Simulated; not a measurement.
Inside a calculation: short-period [001] superlattice in sp3s* tight binding. Values are carried at full precision from step to step, so a last printed digit may differ when a step is redone from the rounded ones.

sp3s* tight binding, nearest neighbours only: anion (a) at 0, cation (c) at a/4 (1,1,1), orbitals s, px, py, pz, s* on each; k in units of 2 pi/a. With phases e_j = exp(i (pi/2) k.n_j) for n = (1,1,1), (1,-1,-1), (-1,1,-1), (-1,-1,1): g0 = (e1+e2+e3+e4)/4, g1 = (e1+e2-e3-e4)/4, g2 = (e1-e2+e3-e4)/4, g3 = (e1-e2-e3+e4)/4. The diagonal holds the levels Esa, Epa, Exa (s*) and Esc, Epc, Exc. Anion-cation block: <sa|sc> = Vss g0; <sa|xc> = Vsapc g1; <xa|sc> = -Vscpa g1; <xa|xc> = Vxx g0; <xa|yc> = <ya|xc> = Vxy g3, <xa|zc> = <za|xc> = Vxy g2, <ya|zc> = <za|yc> = Vxy g1; <s*a|xc> = Vxapc g1; <xa|s*c> = -Vpaxc g1; y and z take g2 and g3 in place of g1; s-s* and s*-s* vanish.

Values chosen for the exercise (A near a published set for InP, B for GaP; the strain from their mismatch of about 7 % is left out; the results hold for these values, not for the real material):
```
symbol  value                                                                                           unit  meaning
pA      (-8.519, 0.874, -1.487, 4.047, 8.277, 7.065, -5.36, 1.881, 4.226, 2.232, 5.57, 3.462, 4.494)    eV    order Esa, Epa, Esc, Epc, Exa, Exc, Vss, Vxx, Vxy, Vsapc, Vscpa, Vxapc, Vpaxc
pB      (-8.107, 1.128, -2.198, 4.109, 8.514, 7.191, -7.489, 2.154, 5.132, 4.283, 6.337, 4.655, 5.084)  eV    the same for B
dEv     0.38                                                                                            eV    valence offset: Ev(B) lies this far below Ev(A)
n       2                                                                                                     monolayers of A
m       1                                                                                                     monolayers of B
```

## Band line-up of the two bulk crystals

Edges on the common scale: Ev, the conduction level at Gamma, the minimum on (kx,0,0) for kx from 0.5 to 1, and the level at X.

Edges (eV):
```
crystal       Ev   Gamma  Delta minimum       X
A         0.0000  1.4075         2.4461  2.4461
B        -0.3800  2.5191         1.9697  1.9697
```

For Gamma electrons A is the well, 1.112 eV deep; for X electrons B is, 0.476 eV deep; holes sit in A.

## Shifted levels

Planes alternate anion, cation along [001], a/4 apart; at zero in-plane momentum s, pz, s* form one block. All levels of A are shifted so that its Ev (lower root of [[Epa, Vxx], [Vxx, Epc]]) is 0, and those of B so that its Ev is -dEv. A monolayer is an anion plane and the cation plane above it; an anion between unlike cations takes the mean of the two anion levels; each bond takes the couplings of its cation. Block from an anion to the cation above: U with Vss/2 (s,s), Vsapc/2 (s,z), -Vscpa/2 (z,s), Vxx/2 (z,z), Vxapc/2 (s*,z), -Vpaxc/2 (z,s*); to the cation below: the same with the s-z and s*-z signs reversed. The cell of n + m monolayers is closed with the phase exp(2 pi i q). No spin-orbit coupling. In this block 2 (n + m) levels are filled.

Parameters in the order Esa, Epa, Esc, Epc, Exa, Exc, Vss, Vxx, Vxy, Vsapc, Vscpa, Vxapc, Vpaxc. Find Ev of each set and shift the levels.

Ev before the shift (eV): A -0.0002, B -0.0009

Levels (eV):
```
plane                  s       p      s*
anion A          -8.5188  0.8742  8.2772
cation A         -1.4868  4.0472  7.0652
anion B          -8.4861  0.7489  8.1349
cation B         -2.5771  3.7299  6.8119
interface anion  -8.5024  0.8116  8.2061
```

## The matrix for n = 2, m = 1 at q = 0

Planes in the order a1, c1, a2, c2, ...; the A cations come first.

H (eV), lower triangle:
```
        sa1     za1     *a1     sc1     zc1    *c1     sa2     za2    *a2     sc2     zc2    *c2
sa1  -8.502
za1       0   0.812
*a1       0       0   8.206
sc1  -2.680  -2.785       0  -1.487
zc1   1.116   0.941   1.731       0   4.047
*c1       0  -2.247       0       0       0  7.065
sa2       0       0       0  -2.680  -1.116      0  -8.519
za2       0       0       0   2.785   0.941  2.247       0   0.874
*a2       0       0       0       0  -1.731      0       0       0  8.277
sc2       0       0       0       0       0      0  -2.680  -2.785      0  -1.487
zc2       0       0       0       0       0      0   1.116   0.941  1.731       0   4.047
*c2       0       0       0       0       0      0       0  -2.247      0       0       0  7.065
sa3       0       0       0       0       0      0       0       0      0  -2.680  -1.116      0
za3       0       0       0       0       0      0       0       0      0   2.785   0.941  2.247
*a3       0       0       0       0       0      0       0       0      0       0  -1.731      0
sc3  -3.744   3.168       0       0       0      0       0       0      0       0       0      0
zc3  -2.142   1.077  -2.328       0       0      0       0       0      0       0       0      0
*c3       0   2.542       0       0       0      0       0       0      0       0       0      0

        sa3     za3    *a3     sc3    zc3    *c3
sa3  -8.502
za3       0   0.812
*a3       0       0  8.206
sc3  -3.744  -3.168      0  -2.577
zc3   2.142   1.077  2.328       0  3.730
*c3       0  -2.542      0       0      0  6.812
```

## Levels of the small cell

Diagonalise (s, pz, s* block of a cell with n = 2, m = 1; px and py are apart). The lowest 6 levels are filled. Give the share of the cation weight of the lowest empty level that lies on the A cations, c1 and c2.

levels (eV): -12.514  -10.360  -10.298  -5.342  -5.263  -0.115  1.693  2.511  2.807  3.044  3.044  4.920  6.992  8.229  9.415  9.582  10.002  10.532

share on A cations = 0.816

The lowest empty level is number 7, at 1.693 eV.

## Checks

- Cell of two equal monolayers against the bulk levels at Gamma and X: they agree to 1e-10 or better.

Computed by a small Python program: `OMP_NUM_THREADS=1 python calculate.py 1481483 1481484 out.jsonl` (the numbers bound the seed that draws the inputs); one thread of a shared host (Intel(R) Xeon(R) Processor @ 2.30GHz), about 0.3 s for the whole set of steps.
